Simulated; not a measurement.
Boltzmann transport in a parabolic band with a power-law relaxation time, step by step. Values are carried at full precision from step to step, so a last printed digit may differ when a step is redone from the rounded ones.

F_j(eta) = (1/Gamma(j + 1)) integral_0^infinity x^j dx/(1 + exp(x - eta)), which tends to exp(eta) for eta << 0.

n = N F_1/2(eta) with N = 2 (m kB T/(4 pi c))^(3/2) with c = hbar^2/2m0, in 1/angstrom^3; times 1e24 for 1/cm^3, m = md.

Constants: hbar^2/2m0 = 3.80998211 eV angstrom^2; kB = 8.617333262e-05 eV/K.

Parameters, chosen for this exercise (masses near those of SiC; tau0 is set for a mobility of the usual size at this n, kL is a free input; freeze-out and phonon drag, which matter near 77 K, are left out; shifted at random, so the results belong to these values and not to a real crystal): n = 1.8e+18 1/cm^3 (electron density); md = 0.809 m0 (density-of-states mass); T = 200 K; r = -0.5 (exponent of tau); tau0 = 76 fs (tau at E = kT); mc = 0.3861 m0 (conductivity mass); kL = 12 W/(m K) (lattice thermal conductivity).

## Reduced Fermi level

Solve for eta.

N = 9.939e+18 1/cm^3
eta = -1.6448

## Integrals for r = -0.5 (acoustic phonons)

tau = tau0 x^r with x = E/kT. With K_j = Gamma(j + 1) F_j(eta): <tau> = tau0 (r + 3/2) K_(r+1/2)/((3/2) K_(1/2)); mu = <tau>/(mc m0/e), m0/e = 5.685630e-12 kg/C; Hall factor rH = (3/2) K_(1/2) (2r + 3/2) K_(2r+1/2)/((r + 3/2) K_(r+1/2))^2; Seebeck S = -(kB/e) [(r + 5/2) K_(r+3/2)/((r + 3/2) K_(r+1/2)) - eta]; Lorenz number L = (kB/e)^2 [(r + 7/2) K_(r+5/2)/((r + 3/2) K_(r+1/2)) - ((r + 5/2) K_(r+3/2)/((r + 3/2) K_(r+1/2)))^2]; kB/e in V/K. Valley anisotropy is left out of rH.

Evaluate F_j and K_j for j = 1/2, r + 1/2, r + 3/2, r + 5/2 and 2r + 1/2 (each value once).

F_j and K_j:
```
j         F_j      K_j
0.5   0.18110  0.16049
0.0   0.17651  0.17651
1.0   0.18445  0.18445
2.0   0.18863  0.37726
-0.5  0.17025  0.30176
```

## Transport coefficients

Form the ratios; u is the mean energy carried, in kT.

<tau>/tau0 = 0.733
rH = 1.166
u = 2.090
S = -321.8 microvolt/K
L = 1.518 1e-8 W ohm/K^2

The non-degenerate limits are rH = 1.178, u = r + 5/2 = 2 and L = (r + 5/2)(kB/e)^2 = 1.485; the degenerate ones are rH = 1 and L = 2.443.

## Mobility, conductivity and figure of merit

mu = <tau>/(mc m0/e) with m0/e = 5.685630e-12 kg/C; sigma = e n mu, e = 1.602176634e-19 C; Hall mobility rH mu; power factor S^2 sigma; ZT = S^2 sigma T/(kL + L sigma T), all in SI units.

mu = 254 cm^2/(V s)
Hall mobility = 296 cm^2/(V s)
sigma = 73.2 S/cm
power factor = 0.758 mW/(m K^2)
electronic thermal conductivity = 0.0222 W/(m K)
ZT = 0.013

A Hall measurement read with rH = 1 would give a density of 1.54e+18 1/cm^3. Electrons carry 0.18 % of the heat. kL is far below that of crystalline SiC, so ZT is too high for it.

## Checks

- Seebeck coefficient against direct integration over -df/dE (microvolt/K): both -321.8.

A small program: `OMP_NUM_THREADS=1 python calculate.py 1650916 1650917 out.jsonl`; about 0.01 s, one thread, shared Intel(R) Xeon(R) Processor @ 2.30GHz.
